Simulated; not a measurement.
Hueckel theory of the pi electrons with the omega technique, for the molecule c1cnc2[nH]cnc2n1 (SMILES; centres numbered as the heavy atoms are written), step by step. Computed by a small Python program that keeps every step. Settings: charge = 0, omega = 1.0, damping = 0.7. Command: `OMP_NUM_THREADS=1 python calculate.py 30385 30386 out.jsonl` (the two numbers bound the seeds that draw the settings). One thread of a shared host (Intel(R) Xeon(R) Processor @ 2.60GHz), about 0.01 s of CPU time with the checks.

## The Hueckel matrix

Centres:
```
centre  z_r, pi electrons of the neutral centre         h
1C                                            1  0.000000
2C                                            1  0.000000
3N                                            1  0.500000
4C                                            1  0.000000
5N                                            2  1.500000
6C                                            1  0.000000
7N                                            1  0.500000
8C                                            1  0.000000
9N                                            1  0.500000
```

Bonds:
```
i  j         k
1  2         1
2  3         1
3  4  1.000000
4  5  0.800000
5  6  0.800000
6  7         1
7  8  1.000000
8  9         1
9  1  1.000000
8  4         1
```

H_rr = alpha + h_r beta, H_rs = k_rs beta for bonded centres.

Hueckel matrix in units of beta (H = alpha + beta A):
```
          1C        2C        3N        4C        5N        6C        7N        8C
1C  0.000000  1.000000  0.000000  0.000000  0.000000  0.000000  0.000000  0.000000
2C  1.000000  0.000000  1.000000  0.000000  0.000000  0.000000  0.000000  0.000000
3N  0.000000  1.000000  0.500000  1.000000  0.000000  0.000000  0.000000  0.000000
4C  0.000000  0.000000  1.000000  0.000000  0.800000  0.000000  0.000000  1.000000
5N  0.000000  0.000000  0.000000  0.800000  1.500000  0.800000  0.000000  0.000000
6C  0.000000  0.000000  0.000000  0.000000  0.800000  0.000000  1.000000  0.000000
7N  0.000000  0.000000  0.000000  0.000000  0.000000  1.000000  0.500000  1.000000
8C  0.000000  0.000000  0.000000  1.000000  0.000000  0.000000  1.000000  0.000000
9N  1.000000  0.000000  0.000000  0.000000  0.000000  0.000000  0.000000  1.000000

          9N
1C  1.000000
2C  0.000000
3N  0.000000
4C  0.000000
5N  0.000000
6C  0.000000
7N  0.000000
8C  1.000000
9N  0.500000
```

## Orbitals, round 1

pi electrons, sum of z_r less the charge = 10

Diagonalise; E = alpha + x beta with beta < 0, so the largest x are filled first; degenerate levels share their electrons. P = sum n_i c_ri c_si; each orbital has its largest coefficient positive (the first on a tie).

x values: [2.591029, 1.893367, 1.597745, 1.041875, 0.770160, -0.583374, -1.033076, -1.284618, -1.993107]

occupations: [2.000000, 2.000000, 2.000000, 2.000000, 2.000000, 0.000000, 0.000000, 0.000000, 0.000000]

coefficients:
```
         MO1        MO2        MO3        MO4        MO5        MO6        MO7        MO8
1C  0.172373  -0.417005   0.036564   0.420449   0.298390  -0.260793   0.454588  -0.374663
2C  0.176963  -0.347066   0.348983   0.000716   0.445110  -0.341125  -0.255418   0.489750
3N  0.286142  -0.240119   0.521022  -0.419702   0.044417   0.459797  -0.190722  -0.254478
4C  0.421369   0.012492   0.222966  -0.228142  -0.433111  -0.157007   0.547809  -0.035603
5N  0.517677   0.579125   0.238436   0.456841  -0.026782  -0.118257  -0.311267  -0.111912
6C  0.284631   0.272269  -0.193834  -0.033470   0.457544   0.464974   0.437769   0.425145
7N  0.323346   0.052205  -0.500446  -0.400344   0.373808  -0.176648  -0.203235  -0.456619
8C  0.391496  -0.199528  -0.355528  -0.183466  -0.356556  -0.273598  -0.126194   0.389745
9N  0.269661  -0.442477  -0.290563   0.437338  -0.215302   0.493265  -0.214206  -0.008451

          MO9
1C   0.337947
2C  -0.326890
3N   0.313579
4C  -0.454897
5N   0.083409
6C   0.090701
7N  -0.247503
8C   0.526352
9N  -0.346675
```

charge and bond-order matrix P:
```
           1C         2C         3N         4C         5N         6C         7N         8C
1C   0.941512   0.642219   0.010590  -0.299164   0.081080   0.101783  -0.082231  -0.091685
2C   0.642219   0.943367   0.670542  -0.089806  -0.075538   0.183725   0.061107  -0.288763
3N   0.010590   0.670542   1.178242   0.620513  -0.119252  -0.101106   0.007747   0.071720
4C  -0.299164  -0.089806   0.620513   0.934111   0.371811  -0.220827  -0.090493   0.558970
5N   0.081080  -0.075538  -0.119252   0.371811   1.739294   0.462526  -0.229215  -0.143840
6C   0.101783   0.183725  -0.101106  -0.220827   0.462526   0.806367   0.775369  -0.061959
7N  -0.082231   0.061107   0.007747  -0.090493  -0.229215   0.775369   1.315465   0.468522
8C  -0.091685  -0.288763   0.071720   0.558970  -0.143840  -0.061959   0.468522   0.960544
9N   0.680015   0.008735  -0.322192   0.073576   0.039254  -0.201092  -0.092124   0.587383

           9N
1C   0.680015
2C   0.008735
3N  -0.322192
4C   0.073576
5N   0.039254
6C  -0.201092
7N  -0.092124
8C   0.587383
9N   1.181100
```

## Omega technique, round 1

h_r = h_r(0) + omega q_r, omega = 1, with q_r = z_r - P_rr; 0.7 of the old diagonal is kept.

matrix after round 1:
```
          1C        2C        3N        4C        5N        6C        7N        8C
1C  0.017547  1.000000  0.000000  0.000000  0.000000  0.000000  0.000000  0.000000
2C  1.000000  0.016990  1.000000  0.000000  0.000000  0.000000  0.000000  0.000000
3N  0.000000  1.000000  0.446527  1.000000  0.000000  0.000000  0.000000  0.000000
4C  0.000000  0.000000  1.000000  0.019767  0.800000  0.000000  0.000000  1.000000
5N  0.000000  0.000000  0.000000  0.800000  1.578212  0.800000  0.000000  0.000000
6C  0.000000  0.000000  0.000000  0.000000  0.800000  0.058090  1.000000  0.000000
7N  0.000000  0.000000  0.000000  0.000000  0.000000  1.000000  0.405361  1.000000
8C  0.000000  0.000000  0.000000  1.000000  0.000000  0.000000  1.000000  0.011837
9N  1.000000  0.000000  0.000000  0.000000  0.000000  0.000000  0.000000  1.000000

          9N
1C  1.000000
2C  0.000000
3N  0.000000
4C  0.000000
5N  0.000000
6C  0.000000
7N  0.000000
8C  1.000000
9N  0.445670
```

## Orbitals, round 2

As before.

x values: [2.607623, 1.915008, 1.566623, 1.029317, 0.775384, -0.592669, -1.013113, -1.289191, -1.998983]

occupations: [2.000000, 2.000000, 2.000000, 2.000000, 2.000000, 0.000000, 0.000000, 0.000000, 0.000000]

coefficients:
```
         MO1        MO2        MO3        MO4        MO5        MO6        MO7        MO8
1C  0.160352  -0.418677   0.052724   0.457081   0.251939  -0.240099   0.469231  -0.366165
2C  0.167365  -0.351202   0.363548   0.037920   0.436873  -0.346281  -0.249510   0.488020
3N  0.273230  -0.247910   0.510642  -0.418693   0.079383   0.451212  -0.212210  -0.271278
4C  0.423112  -0.012849   0.208420  -0.281930  -0.410767  -0.122617   0.559260  -0.017158
5N  0.557500   0.570156   0.225557   0.429212  -0.070920  -0.130662  -0.297150  -0.111221
6C  0.294259   0.252882  -0.211687  -0.012560   0.481937   0.477182   0.403254   0.415801
7N  0.304224   0.013457  -0.499783  -0.355568   0.402427  -0.206000  -0.194247  -0.471224
8C  0.375722  -0.232567  -0.368692  -0.209299  -0.333030  -0.271587  -0.127719   0.382713
9N  0.247958  -0.443223  -0.281875   0.424541  -0.245944   0.492793  -0.234107  -0.009539

          MO9
1C   0.334543
2C  -0.322263
3N   0.315131
4C  -0.448394
5N   0.079035
6C   0.094988
7N  -0.258625
8C   0.526835
9N  -0.352352
```

charge and bond-order matrix P:
```
           1C         2C         3N         4C         5N         6C         7N         8C
1C   0.952359   0.640886   0.006307  -0.296276   0.081788   0.091651  -0.088677  -0.082781
2C   0.640886   0.951633   0.674484  -0.078092  -0.079279   0.187093   0.053642  -0.285810
3N   0.006307   0.674484   1.156951   0.621310  -0.118360  -0.093743   0.010793   0.066479
4C  -0.296276  -0.078092   0.621310   0.941684   0.367387  -0.234575  -0.081350   0.561847
5N   0.081788  -0.079279  -0.118360   0.367387   1.752026   0.441829  -0.233213  -0.145022
6C   0.091651   0.187093  -0.093743  -0.234575   0.441829   0.855542   0.794264  -0.056151
7N  -0.088677   0.053642   0.010793  -0.081350  -0.233213   0.794264   1.261786   0.471680
8C  -0.082781  -0.285810   0.066479   0.561847  -0.145022  -0.056151   0.471680   0.971807
9N   0.685106   0.006675  -0.327169   0.066391   0.043224  -0.206623  -0.079162   0.586436

           9N
1C   0.685106
2C   0.006675
3N  -0.327169
4C   0.066391
5N   0.043224
6C  -0.206623
7N  -0.079162
8C   0.586436
9N   1.156213
```

## Omega technique, round 2

As before.

matrix after round 2:
```
          1C        2C        3N        4C        5N        6C        7N        8C
1C  0.026575  1.000000  0.000000  0.000000  0.000000  0.000000  0.000000  0.000000
2C  1.000000  0.026403  1.000000  0.000000  0.000000  0.000000  0.000000  0.000000
3N  0.000000  1.000000  0.415484  1.000000  0.000000  0.000000  0.000000  0.000000
4C  0.000000  0.000000  1.000000  0.031332  0.800000  0.000000  0.000000  1.000000
5N  0.000000  0.000000  0.000000  0.800000  1.629141  0.800000  0.000000  0.000000
6C  0.000000  0.000000  0.000000  0.000000  0.800000  0.084000  1.000000  0.000000
7N  0.000000  0.000000  0.000000  0.000000  0.000000  1.000000  0.355217  1.000000
8C  0.000000  0.000000  0.000000  1.000000  0.000000  0.000000  1.000000  0.016744
9N  1.000000  0.000000  0.000000  0.000000  0.000000  0.000000  0.000000  1.000000

          9N
1C  1.000000
2C  0.000000
3N  0.000000
4C  0.000000
5N  0.000000
6C  0.000000
7N  0.000000
8C  1.000000
9N  0.415105
```

## Convergence

Each round sets h_r = h_r(0) + omega (z_r - P_rr), keeping the share named as damping of the old diagonal; repeat until output and input diagonals agree to 1e-6.

Rounds:
```
round    sum n x  largest |h(out) - h(in)|
1      15.788352                  3.15e-01
2      15.787912                  1.70e-01
3      15.799738                  1.10e-01
4      15.812083                  7.18e-02
5      15.822057                  4.68e-02
6      15.829426                  3.05e-02
7      15.834644                  1.99e-02
8      15.838252                  1.30e-02
9      15.840709                  8.47e-03
10     15.842367                  5.54e-03
11     15.843477                  3.62e-03
12     15.844218                  2.36e-03
13     15.844709                  1.55e-03
14     15.845035                  1.01e-03
15     15.845250                  6.61e-04
16     15.845392                  4.33e-04
17     15.845486                  2.83e-04
18     15.845547                  1.86e-04
19     15.845588                  1.21e-04
20     15.845614                  7.96e-05
21     15.845632                  5.22e-05
22     15.845644                  3.42e-05
23     15.845651                  2.24e-05
24     15.845656                  1.47e-05
25     15.845660                  9.64e-06
26     15.845662                  6.33e-06
27     15.845663                  4.15e-06
28     15.845664                  2.73e-06
29     15.845665                  1.79e-06
30     15.845665                  1.18e-06
31     15.845665                  7.74e-07
```

Converged in 31 rounds.

## Energy, charges, bond orders

final x values: [2.650701, 1.949348, 1.528803, 1.023030, 0.770950, -0.614191, -0.993595, -1.303804, -2.011244]

occupations: [2.000000, 2.000000, 2.000000, 2.000000, 2.000000, 0.000000, 0.000000, 0.000000, 0.000000]

final P:
```
           1C         2C         3N         4C         5N         6C         7N         8C
1C   0.965488   0.640357   0.000992  -0.294693   0.082809   0.076431  -0.093257  -0.070348
2C   0.640357   0.964644   0.677886  -0.064049  -0.080327   0.190185   0.045787  -0.283437
3N   0.000992   0.677886   1.127886   0.624186  -0.117557  -0.082907   0.012010   0.059334
4C  -0.294693  -0.064049   0.624186   0.953795   0.354407  -0.249531  -0.070256   0.566745
5N   0.082809  -0.080327  -0.117557   0.354407   1.775835   0.411132  -0.230660  -0.145020
6C   0.076431   0.190185  -0.082907  -0.249531   0.411132   0.901558   0.814223  -0.045764
7N  -0.093257   0.045787   0.012010  -0.070256  -0.230660   0.814223   1.202445   0.472073
8C  -0.070348  -0.283437   0.059334   0.566745  -0.145020  -0.045764   0.472073   0.981829
9N   0.689611   0.002377  -0.331887   0.057496   0.045636  -0.212309  -0.064235   0.586247

           9N
1C   0.689611
2C   0.002377
3N  -0.331887
4C   0.057496
5N   0.045636
6C  -0.212309
7N  -0.064235
8C   0.586247
9N   1.126519
```

E = sum n x; q_r = z_r - P_rr; bond order p = P_rs; free valence = sqrt(3) - sum of p over the bonds of the atom.

pi energy = 10 alpha + this times beta = 15.845665

pi charges: 1C 0.034512, 2C 0.035356, 3N -0.127886, 4C 0.046205, 5N 0.224165, 6C 0.098442, 7N -0.202445, 8C 0.018171, 9N -0.126519

Bond orders and lengths from R = 1.517 - 0.180 p (angstrom, C-C alone):
```
bond         p         R
1-2   0.640357  1.401736
2-3   0.677886         -
3-4   0.624186         -
4-5   0.354407         -
5-6   0.411132         -
6-7   0.814223         -
7-8   0.472073         -
8-9   0.586247         -
9-1   0.689611         -
8-4   0.566745  1.414986
```

free valence of the carbons: 1C 0.402084, 2C 0.413808, 4C 0.186714, 6C 0.506696, 8C 0.106985

gap between the highest filled and the next level = 1.385141 |beta|
